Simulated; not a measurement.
# Changing the stress time t_s

Model: oxide trap near a transistor channel: two-state multiphonon kinetics, telegraph noise and bias instability. Computed by a small Python program. Command: `OMP_NUM_THREADS=1 python calculate.py 3003825 3003826 out.jsonl oxidetrap sweep`. One thread of a shared host (Intel(R) Xeon(R) Processor @ 2.30GHz), about 0.01 s of CPU time with the checks.

An n-channel device under positive gate bias. The trap is empty (state 1) or holds an electron (state 2); both states are parabolas of equal curvature, and the electron reservoir is taken at the Fermi level of the channel.

Inputs (values chosen for the exercise, with an insulator like SiO2 on silicon): trap depth x from the interface = 1.3 nm; tunnel barrier phi_b = 3.02 eV; tunnelling mass m_ox = 0.39 m_0; trap level above E_F at zero field E_t = 0.3 eV; relaxation energy E_R = 2.5 eV; oxide field F = 1.4 MV/cm; attempt rate k_0 at the interface = 6e+11 1/s; temperature T = 450 K; mean capture barrier mu_c = 1.3 eV; spread of the barriers s_c = 0.31 eV; saturation shift dV_max = 88 mV.

Parts treated: one trap and an ensemble.

Constants: hbar^2/(2 m_0) = 3.80998212 eV angstrom^2; k_B = 8.617333262e-05 eV/K.

Method:
- kappa = sqrt(2 m_ox phi_b)/hbar = sqrt(m_ox phi_b/(hbar^2/2m_0)); attenuation length lambda = 1/(2 kappa); factor exp(-x/lambda) for a rectangular barrier.
- E_21 = E_t - e F x is the energy of state 2 over state 1; barriers E_c = (E_R + E_21)^2/(4 E_R), E_e = E_c - E_21; tau_c = exp(E_c/k_B T)/(k_0 P), tau_e = exp(E_e/k_B T)/(k_0 P), P the tunnelling factor; occupation f_2 = tau_e/(tau_c + tau_e); 1/tau_0 = 1/tau_c + 1/tau_e.
- From the zero-field occupation f(0), f(t) = f_2 + (f(0) - f_2) exp(-t/tau_0) under the field; after t_s the field is removed and f relaxes with the zero-field constants.
- For a normal spread of capture barriers (given for the stress field, with depth and field not resolved, k_0 being taken as the effective rate of the ensemble), traps with barrier below k_B T ln(k_0 t) are filled: dV(t) = (dV_max/2) erfc((mu_c - k_B T ln(k_0 t))/(sqrt(2) s_c)); local exponent n = d ln dV/d ln t (central difference, factor 1.01 in t).

One run for each value:
```
stress time t_s (s)  shift after t_s (mV)  local time exponent n  occupation after stress
1.00e-06                             0.50                 0.3564                  0.00044
1.00e-04                             2.24                 0.2917                  0.00044
1.00e-02                             7.41                 0.2295                  0.00050
1.00e+00                            18.62                 0.1712                  0.00658
1.00e+02                            36.17                 0.1184                  0.04552
1.00e+04                            56.08                 0.0736                  0.04552
1.00e+08                            82.16                 0.0173                  0.04552
```

Give the missing row, stress time t_s (s) = 1.00e+06.

Computed row:
```
stress time t_s (s)  shift after t_s (mV)  local time exponent n  occupation after stress
1.00e+06                            72.43                 0.0395                  0.04552
```

Interpolating between the two neighbouring rows (the first column on a logarithmic scale, the others too where they are positive) misses most in local time exponent n, by 9.6 %. Over the rows, shift after t_s (mV) rises from 0.503 to 82.2 (exponent d ln y / d ln x 0.32 between the first rows and 0.027 between the last); local time exponent n falls from 0.356 to 0.0173 (exponent d ln y / d ln x -0.044 between the first rows and -0.18 between the last); occupation after stress rises from 4.36e-4 to 0.0455, flat over part of the range.
